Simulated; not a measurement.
Worked calculation: eight-band Kane k.p model with strain. Values are carried at full precision from step to step, so a last printed digit may differ when a step is redone from the rounded ones.

Constants: hbar^2/2m0 = 3.80998211 eV angstrom^2.

Values chosen for the exercise (near those of GaP; the results hold for these values, not for the real material):
- Eg = 2.818 eV (gap at Gamma to the s-like level)
- Dso = 0.079 eV (spin-orbit splitting)
- Ep = 30.5 eV (Kane energy)
- me = 0.1294 m0 (electron mass at Gamma)
- g1 = 4.06 (Luttinger gamma1)
- g2 = 0.49 (gamma2)
- g3 = 1.24 (gamma3)
- a = 5.465 angstrom (lattice constant)
- a_sub = 5.553 angstrom (lattice constant of the substrate)
- C11 = 140.6 GPa
- C12 = 62.3 GPa
- C44 = 69.7 GPa
- face = 111 (growth face)
- ac = -8.42 eV (conduction deformation potential)
- av = 1.7 eV (valence hydrostatic potential)
- b = -1.61 eV (tetragonal shear potential)
- d = -4.66 eV (trigonal shear potential)
- k = (-0.048, 0.034, 0) 1/angstrom (wave vector)
- kmax = 0.06 1/angstrom (end of the path)

## Derived values

P = sqrt(Ep c); A = 1/me - Ep (Eg + 2 Dso/3)/(Eg (Eg + Dso)) keeps the electron mass; g1' = g1 - Ep/(3 Eg), g2' = g2 - Ep/(6 Eg), g3' = g3 - Ep/(6 Eg) remove the coupling to S that the Luttinger values already hold; L = -c (g1' + 4 g2'), M = -c (g1' - 2 g2'), N = -6 c g3'. c = hbar^2/2m0.

P = 10.7798 eV angstrom
A = -2.9969

g1', g2', g3': 0.4522  -1.3139  -0.5639

L, M, N (eV angstrom^2): 18.3004  -11.7347  12.8902

The coupling to the valence bands supplies 10.72, against 1/me = 7.73; A makes up the difference. The diagonal terms in A and L bend towards the gap, so the set should be tested for spurious states at large k.

## Strain of a layer grown coherently on a (111) face

e_par = (a_sub - a)/a in the plane; no stress along the normal: e_perp = -(2 C11 + 4 C12 - 4 C44)/(C11 + 2 C12 + 4 C44) e_par; exx = eyy = ezz = (2 e_par + e_perp)/3 and exy = eyz = ezx = (e_perp - e_par)/3.

e_par = 0.016102
e_perp = -0.007447

strain tensor in the cubic axes:
```
           x          y          z
x   0.008253  -0.007850  -0.007850
y  -0.007850   0.008253  -0.007850
z  -0.007850  -0.007850   0.008253
```

The layer is under tension in the plane; its volume changes by +2.476 %.

## Strain terms

Strain (Bir-Pikus): H_SS gains ac tr(e); H_XX gains l exx + m (eyy + ezz) and H_XY gains n exy, with l = av + 2 b, m = av - b, n = sqrt(3) d. The sign of av is such that the gap moves by (ac - av) tr(e); the change of P with strain is neglected.

Form the strain terms of the Hamiltonian.

ac tr(e) = -0.20846 eV

strain block of X, Y, Z (the same for both spins) (eV):
```
         X        Y        Z
X  0.04209  0.06336  0.06336
Y  0.06336  0.04209  0.06336
Z  0.06336  0.06336  0.04209
```

## The Hamiltonian at one k

Eight-band Kane model, basis S, X, Y, Z times spin, zero of energy at the top of the unstrained valence band, c = hbar^2/2m0. Within each spin: H_SS = Eg + A c k^2, H_SX = i P kx (likewise Y, Z), H_XX = -Dso/3 + L kx^2 + M (ky^2 + kz^2), H_XY = N kx ky, and cyclic. Spin-orbit term (Dso/3) L.sigma on X, Y, Z with (L_k)_ij = -i epsilon_kij: <X+|H|Y+> = -i Dso/3, <X+|H|Z-> = Dso/3, <Y+|H|Z-> = -i Dso/3, <Z+|H|X-> = -Dso/3, <Z+|H|Y-> = i Dso/3, <X-|H|Y-> = i Dso/3, and their conjugates; + and - are the spin along z. Terms from inversion asymmetry are left out, so every level is twofold.

Fill in the matrix, adding ac tr(e) to H_SS and the strain block to X, Y, Z of each spin.

H(k) (eV):
```
          S+              X+              Y+        Z+        S-              X-
S+    2.5700        -0.5174i         0.3665i         0         0               0
X+   0.5174i          0.0444  0.0423-0.0263i    0.0634         0               0
Y+  -0.3665i  0.0423+0.0263i          0.0099    0.0634         0               0
Z+         0          0.0634          0.0634   -0.0248         0         -0.0263
S-         0               0               0         0    2.5700        -0.5174i
X-         0               0               0   -0.0263   0.5174i          0.0444
Y-         0               0               0  -0.0263i  -0.3665i  0.0423-0.0263i
Z-         0          0.0263         0.0263i         0         0          0.0634

                Y-        Z-
S+               0         0
X+               0    0.0263
Y+               0  -0.0263i
Z+         0.0263i         0
S-         0.3665i         0
X-  0.0423+0.0263i    0.0634
Y-          0.0099    0.0634
Z-          0.0634   -0.0248
```

## Levels and orbital character

Diagonalise H; the levels come in pairs. The weights are summed over spin and averaged over each pair.

levels, each twofold (eV): -0.1699  -0.0739  0.1255  2.7176

weights:
```
   pair 1  pair 2  pair 3  pair 4
S   0.045   0.005   0.001   0.949
X   0.477   0.153   0.335   0.035
Y   0.408   0.192   0.384   0.017
Z   0.070   0.650   0.280   0.000
```

The conduction pair has 5.1 % valence character at this k; the valence pair with most S character is pair 1 (4.5 %).

## Bands along [111] and [110]

The same diagonalisation at six points |k| = 0, kmax/5, ..., kmax along each direction.

Levels (eV):
```
direction  |k| (1/angstrom)   pair 1   pair 2  pair 3  pair 4
[111]                 0.000  -0.0802  -0.0213  0.1487  2.6095
[111]                 0.012  -0.0812  -0.0221  0.1430  2.6147
[111]                 0.024  -0.0841  -0.0247  0.1262  2.6299
[111]                 0.036  -0.0893  -0.0291  0.0987  2.6549
[111]                 0.048  -0.0967  -0.0351  0.0614  2.6890
[111]                 0.060  -0.1073  -0.0429  0.0158  2.7316
[110]                 0.000  -0.0802  -0.0213  0.1487  2.6095
[110]                 0.012  -0.0818  -0.0229  0.1446  2.6145
[110]                 0.024  -0.0872  -0.0275  0.1327  2.6293
[110]                 0.036  -0.0973  -0.0345  0.1135  2.6536
[110]                 0.048  -0.1139  -0.0430  0.0885  2.6869
[110]                 0.060  -0.1386  -0.0521  0.0592  2.7287
```

At kmax the conduction band lies 2.9 meV and the top valence band 43.4 meV apart between the two directions. k.p holds near Gamma; the zone edge lies near 1 1/angstrom.

## Masses at Gamma

m*/m0 = c h^2/(E(h) - E(0)) with |k| = h = 0.0001 1/angstrom; negative values are hole-like.

Masses (m0):
```
direction  pair 1  pair 2  pair 3  pair 4
[111]      -0.557  -0.633  -0.097   0.107
[110]      -0.332  -0.339  -0.134   0.110
```

Strain has split the top two pairs at Gamma, so each has its own mass tensor; the top pair has -0.097 along [111] and -0.134 along [110].

## Checks

- Electron mass of the unstrained model by finite differences against the input me: both 0.1294.
- Heavy-hole mass along [100] against 1/(g1 - 2 g2): both 0.3247.
- Light-hole mass along [100] against 1/(g1 + 2 g2): both 0.1984.

Computed by a small Python program: `OMP_NUM_THREADS=1 python calculate.py 1080202 1080203 out.jsonl` (the numbers bound the seed that draws the inputs); one thread of a shared host (Intel(R) Xeon(R) Processor @ 2.30GHz), about 0.1 s for the whole set of steps.
